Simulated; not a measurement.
## Repeaters on a long line

k repeaters of size h (resistance R0/h, input and output capacitance h C0 each) cut the line into k parts: t = k [0.69 (R0/h)(c Lr/k + 2 h C0) + 0.38 r c (Lr/k)^2 + 0.69 r (Lr/k) h C0]. The best size is h = sqrt(R0 c/(r C0)) for any k. Switched capacitance c Lr + 2 k h C0.

Values chosen for this exercise:
- R0 = 23000 ohm (resistance of a unit repeater)
- C0 = 0.084 fF (input capacitance of a unit repeater)
- Lr = 1000 um (length of the long line)

r = 3106.45 ohm/um
c = 0.0260417 fF/um

The same in every row: best h = 1.515.

Results:
```
k,t at best h (ps),t at h/2 (ps),capacitance at best h (fF),capacitance at h/2 (fF)
1,3.129e4,3.143e4,26.30,26.17
32,1592,1728,34.19,30.11
54,1259,1395,39.79,32.91
81,1141,1277,46.66,36.35
107,1118,1255,53.28,39.66
150,1150,1287,64.22,45.13
215,1262,1398,80.77,53.40
322,1500,1636,108.0,67.02
```

Estimate the missing row, k = 16.

Computed row:
```
k,t at best h (ps),t at h/2 (ps),capacitance at best h (fF),capacitance at h/2 (fF)
16,2510,2646,30.11,28.08
```

With this row back in the table: The delay goes from 31300 through a minimum of 1120 (at k = 107 among the rows listed) to 1500 ps; the continuous optimum is k = Lr sqrt(0.38 r c/(1.38 R0 C0)) = 107. At the best row, halving their size costs 12.2 % in delay and saves 25.6 % of the switched capacitance.

A small program, `OMP_NUM_THREADS=1 python calculate.py 2100076 2100077 out.jsonl`; Intel Xeon 2.30GHz, shared host, one thread, about 0.01 s.
